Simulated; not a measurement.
# Inputs raised by 10 %, one at a time

Model: sheet resistance and Hall data of a diffused or implanted layer. Computed by a small Python program. Command: `OMP_NUM_THREADS=1 python calculate.py 3009640 3009641 out.jsonl layer sens`. One thread of a shared host (Intel(R) Xeon(R) Processor @ 2.30GHz), about 0.01 s of CPU time with the checks.

Carriers are taken equal to the net active doping down to the junction (full ionisation, which deep dopants in wide-gap hosts do not reach; no spill-over, no depletion), and the Hall factor is 1.

Inputs (values chosen for the exercise, modelled on silicon in GaN): mu_min = 52.7 cm^2/(V s); mu_max = 1010 cm^2/(V s); N_ref = 1.9e+17 1/cm^3; exponent alpha = 0.97; peak concentration N_0 = 5.7e+18 1/cm^3; length scale l = 34 nm; background doping N_B (opposite type) = 3.3e+16 1/cm^3.

Profile: complementary error function. Activation: complete.

Constants: e = 1.602176634e-19 C.

Method:
- N(x) = N_0 erfc(x/l), dose N_0 l/sqrt(pi), junction x_j = l erfc^-1(N_B/N_0).
- Mobility mu = mu_min + (mu_max - mu_min)/(1 + (N_t/N_ref)^alpha), N_t = active doping + N_B; carriers n = active doping - N_B, all dopants active.
- Integrals from x_0 (0 unless stated) to x_j by the midpoint rule on 400 even intervals: 1/R_s = e int n mu dx; sheet density n_s = int n dx; Hall sheet density (int n mu dx)^2/int n mu^2 dx; Hall mobility int n mu^2 dx/int n mu dx.
- Mean conductivity 1/(R_s x_j); mean mobility 1/(e n_s R_s).

Runs; columns: (1) input moved; (2) from; (3) to; (4) sheet resistance R_s (ohm); (5) Hall mobility (cm^2/(V s)); (6) junction depth x_j (nm); (7) mean conductivity 1/(R_s x_j) (S/cm):
```
(1)                                                 (2)       (3)     (4)     (5)     (6)     (7)
base run                                              -         -  4458.5  171.62  66.342  33.808
peak concentration N_0 (1/cm^3)                 5.7e+18  6.27e+18  4220.9  165.22  67.087  35.315
length scale l (nm)                                  34      37.4  4053.2  171.62  72.976  33.808
background doping N_B (opposite type) (1/cm^3)  3.3e+16  3.63e+16  4485.8  169.64  65.590  33.987
mu_min (cm^2/(V s))                                52.7     57.97  4299.6  174.58  66.342  35.058
mu_max (cm^2/(V s))                                1010      1111  4194.1  185.97  66.342  35.939
N_ref (1/cm^3)                                  1.9e+17  2.09e+17  4252.6  180.28  66.342  35.445
```

Exponents ln(y'/y) / ln(x'/x):
```
input                                  sheet resistance R_s  Hall mobility  junction depth x_j  mean conductivity 1/(R_s x_j)
peak concentration N_0                               -0.575         -0.399               0.117                          0.457
length scale l                                       -1.000          0.000               1.000                          0.000
background doping N_B (opposite type)                 0.064         -0.122              -0.120                          0.056
mu_min                                               -0.381          0.179               0.000                          0.381
mu_max                                               -0.641          0.842               0.000                          0.641
N_ref                                                -0.496          0.516               0.000                          0.496
```

Which inputs matter most for each result?

Among the inputs moved here: sheet resistance R_s answers most in size to length scale l (exponent -1.000), next to mu_max (-0.641). Its exponent -1.000 in length scale l: the profile only stretches. Hall mobility answers most in size to mu_max (exponent +0.842), next to N_ref (+0.516); its exponent is below 0.0005 for length scale l. Junction depth x_j answers most in size to length scale l (exponent +1.000), next to background doping N_B (opposite type) (-0.120); its exponent is below 0.0005 for mu_min, mu_max, N_ref. Its exponent +1.000 in length scale l: the profile only stretches. Mean conductivity 1/(R_s x_j) answers most in size to mu_max (exponent +0.641), next to N_ref (+0.496); its exponent is below 0.0005 for length scale l. Its exponent 0.000 in length scale l: Irvin's observation: 1/(R_s x_j) depends on the concentrations and the shape alone.

Extremes, crossings and ranges named in words are read from the listed rows.
